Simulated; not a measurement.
Inside a calculation: six-band k.p model of the valence band of a wurtzite crystal. Values are carried at full precision from step to step, so a last printed digit may differ when a step is redone from the rounded ones.

At k = 0: E1 = D1c + D2c + Te + Le (pure HH); E2, E3 = Le + u +/- sqrt(u^2 + 2 D3c^2), u = (D1c - D2c + Te)/2, D1c = Dcr, D2c = D3c = Dso/3. The weight of LH in state 2 is fL = (E2 - Le)^2/((E2 - Le)^2 + 2 D3c^2). Relative strengths of transitions to the conduction band: for E perpendicular to c (TE) 1/2, fL/2, (1 - fL)/2; for E along c (TM) 0, 1 - fL, fL, with one momentum element for both directions.

Constants: hc = 1239.841984 eV nm; hbar^2/2m0 = 3.80998211 eV angstrom^2.

Parameters, chosen for this exercise (near those of AlGaN; not measured data):
```
symbol  value    unit        meaning
Dcr     -0.1318  eV          crystal-field splitting
Dso     0.0185   eV          spin-orbit splitting
e_par   -0.0168              exx = eyy of a c-plane layer
D1      -15.02   eV
D2      7.53     eV
D3      8.75     eV
D4      -4.08    eV
C13     109      GPa
C33     388      GPa
Eg      5.796    eV          direct gap at Gamma from the top of the unstrained valence band
a1      -3.66    eV          gap potential along c
a2      -12.12   eV          gap potential in the plane
A1      -4.52
A2      -0.27
A3      4.18
A4      -1.69
A5      -1.62
A6      -1.76
kt      0.034    1/angstrom  in-plane wave vector
kz      0.042    1/angstrom  wave vector along c
kmax    0.15     1/angstrom  end of the path
```

## Edges without strain

Set Le = Te = 0.

E1, E2, E3 without strain (eV): -0.1256  0.0005  -0.1385

fL = 0.0039

edges from the top (eV): -0.1262  0.0000  -0.1391

The top is state 2, 100 % CH, which favours TM light.

## Strain terms

Strain of a c-plane layer: exx = eyy = e_par, ezz = -2 (C13/C33) e_par; Le = D1 ezz + D2 (exx + eyy), Te = D3 ezz + D4 (exx + eyy).

Form ezz, Le and Te.

ezz = 0.009439
Le (strain shift of all three valence states) = -0.39478 eV
Te (further shift of HH and LH) = 0.21968 eV

## Edges and polarisation under strain

Use Le and Te.

E1, E2, E3 under strain (eV): -0.3007  -0.3121  -0.3957

fL = 0.9890

Relative strengths:
```
state     TE     TM
1      0.500  0.000
2      0.494  0.011
3      0.006  0.989
```

The top is state 1 (HH), TE light alone; the next state lies 11.4 meV lower.

## Transition energies

Conduction edge: Ec = (top of the unstrained valence band) + Eg + (a1 + D1) ezz + (a2 + D2)(exx + eyy).

Ec minus each strained valence edge (state 1 is HH, states 2 and 3 are mixtures of LH and CH); wavelength hc/E of the lowest.

Ec = 5.7744 eV

transitions to states 1, 2, 3 (eV): 6.0752  6.0866  6.1702

wavelength = 204.1 nm

Strain moves the lowest transition by +279 meV.

## The block at one k

Block form of the six-band Hamiltonian (electron energies, z along c, kt the in-plane wave vector, c0 = hbar^2/2m0): H = [[F, K, -iW], [K, G, D - iW], [iW, D + iW, L]] in the basis HH, LH, CH; the other block is its conjugate and has the same levels. F = D1c + D2c + L + T, G = D1c - D2c + L + T, D = sqrt(2) D3c, with D1c = Dcr, D2c = D3c = Dso/3; L = c0 (A1 kz^2 + A2 kt^2) + Le, T = c0 (A3 kz^2 + A4 kt^2) + Te, K = c0 A5 kt^2, W = c0 A6 kt kz. The zero of energy is the CH state without spin-orbit coupling and strain; the term linear in k is left out.

Fill in the matrix.

H(k) (eV):
```
          HH              LH              CH
HH   -0.3117         -0.0071         0.0096i
LH   -0.0071         -0.3240  0.0087+0.0096i
CH  -0.0096i  0.0087-0.0096i         -0.4264
```

## Levels and weights

H is one of the two 3 x 3 blocks into which the six-band matrix falls, in the basis HH, LH, CH of the unmixed zone-centre states. Diagonalise it.

levels from the top (eV): -0.3081  -0.3251  -0.4289

weights:
```
      top  second  third
HH  0.835   0.158  0.008
LH  0.162   0.822  0.016
CH  0.003   0.020  0.976
```

## Bands in the plane and along c

Six points from 0 to kmax each way.

Levels (eV):
```
|k| (1/angstrom)  top, in plane   second    third  top, along c  second, along c  third, along c
0.000                   -0.3007  -0.3121  -0.3957       -0.3007          -0.3121         -0.3957
0.030                   -0.3052  -0.3210  -0.3967       -0.3019          -0.3135         -0.4111
0.060                   -0.3104  -0.3557  -0.3999       -0.3054          -0.3172         -0.4573
0.090                   -0.3166  -0.4010  -0.4203       -0.3112          -0.3232         -0.5346
0.120                   -0.3249  -0.4096  -0.5040       -0.3194          -0.3315         -0.6430
0.150                   -0.3355  -0.4182  -0.6141       -0.3299          -0.3420         -0.7824
```

Along c the HH state has the mass -1/(A1 + A3) = 2.94 and the CH state -1/A1 = 0.221; in the plane, far from the edge, the masses tend to -1/(A2 + A4 - A5) = 2.94, -1/(A2 + A4 + A5) = 0.279 and -1/A2 = 3.70.

## Checks

- Closed-form edges against the diagonalisation at k = 0: they agree to 1e-10 or better.

Computed by a small Python program: `OMP_NUM_THREADS=1 python calculate.py 1050548 1050549 out.jsonl` (the numbers bound the seed that draws the inputs); one thread of a shared host (Intel(R) Xeon(R) Processor @ 2.30GHz), about 0.01 s for the whole set of steps.
